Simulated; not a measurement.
# Silicon, its oxide and volatile SiO: active and passive oxidation, oxide removal in vacuum and hydrogen, step by step

A worked calculation. Computed by a small Python program that keeps every step. Command: `OMP_NUM_THREADS=1 python calculate.py 3023546 3023547 out.jsonl sioeq walk`. One thread of a shared host (Intel(R) Xeon(R) Processor @ 2.30GHz), about 0.01 s of CPU time with the checks. Intermediate numbers are printed to about 7 digits and carried at full precision; extremes and crossings named in words are read from the listed rows.

Ideal gases, pure solids, standard pressure 1e5 Pa; N_Si = 49.9 atoms/nm^3, N_ox = 22.1 SiO2/nm^3, masses SiO 44.085 u and O2 31.998 u.

Inputs (values chosen for the exercise, modelled on the Si-O-H system):
```
quantity                               value       unit
dH of Si + SiO2 -> 2 SiO(g)            681.4     kJ/mol
dS of Si + SiO2 -> 2 SiO(g)              341  J/(mol K)
temperature T                           1100          K
total pressure p                           1         Pa
oxidant fraction y                        30        ppm
sticking coefficient s                 0.068          -
oxide thickness d                        1.9         nm
evaporation coefficient alpha of SiO  0.0069          -
```

Ambient: O2 at low pressure (molecular flow).

Constants: R = 8.314462618 J/(mol K); u = 1.6605390666e-27 kg; k_B = 1.380649e-23 J/K; e = 1.602176634e-19 C; N_A = 6.02214076e+23 1/mol.

## SiO pressure over Si and SiO2

At the Si/SiO2 contact p_eq(SiO) = 1e5 Pa x exp[-(dH - T dS)/(2 R T)]. Free evaporation: flux = alpha p_eq/sqrt(2 pi M k_B T); two SiO remove one SiO2, so the oxide thins at flux/(2 N_ox).

p_eq(SiO) = 0.005341405 Pa

evaporation flux = 0.4409676 1/(nm^2 s)

thinning rate = 0.009976644 nm/s

time to remove the oxide in vacuum = 190.4448 s

p_eq rises a decade for each 68 K. Caution: real oxides go by voids that nucleate and spread, which takes longer than uniform thinning.

## Active or passive

At the Si/SiO2 contact p_eq(SiO) = 1e5 Pa x exp[-(dH - T dS)/(2 R T)]. Molecular flow: each O2 that sticks makes two SiO. The surface stays bare (active) while 2 s p_ox/sqrt(M_O2) < alpha p_eq/sqrt(M_SiO), so p_c = alpha p_eq sqrt(M_O2/M_SiO)/(2 s). Etch rate when active = 2 s x flux of O2/N_Si. p_ox = y p.

oxidant pressure p_ox = 3.00e-05 Pa

critical pressure p_c = 2.308775e-04 Pa

p_ox/p_c = 0.1299390

etch rate at min(p_ox, p_c) = 0.06889647 nm/min

temperature above which the surface stays bare = 1042.870 K

Active: the surface is free of oxide and is etched in step with the oxidant pressure.

## Removing the oxide in this ambient

The net loss of SiO is the evaporation flux alpha p_eq/sqrt(2 pi M k_B T) times (1 - p_ox/p_c); time = 2 N_ox d/flux; none if the net flux is not positive (shown as 0).

net flux of SiO = 0.3836687 1/(nm^2 s)

bake time = 218.8867 s

The bake takes 1.1 times as long as in vacuum.

## The boundary against temperature

The formulas are those given above.

Boundary:
```
T (K)  p_eq(SiO) (Pa)      p_c (Pa)  largest etch rate, at p_ox = p_c (nm/min)  state at p_ox
973      4.130596e-05  1.785414e-06                               4.359679e-03        passive
1048     8.412432e-04  3.636200e-05                               8.555377e-02         active
1123     1.145509e-02  4.951361e-04                               1.125400e+00         active
1198     1.124810e-01  4.861890e-03                               1.069914e+01         active
1273     8.438414e-01  3.647430e-02                               7.786547e+01         active
1348     5.058899e+00  2.186665e-01                               4.536379e+02         active
1423     2.511094e+01  1.085398e+00                               2.191587e+03         active
1498     1.061686e+02  4.589046e+00                               9.031056e+03         active
```

From 973 to 1498 K the tolerated oxidant rises by 6.4 decades, with the slope dH/2 = 3.53 eV. The given ambient is active in 7 of the eight rows. At 973 K a bare surface needs under 1.8e-6 Pa of oxidant, which is why cool epitaxy needs ultraclean gas, low pressure or high vacuum. Caution: above about 1 Pa the flow is no longer molecular, so the hottest rows are out of range.

Checks made by the program: van 't Hoff slope (relative difference below 1e-10).
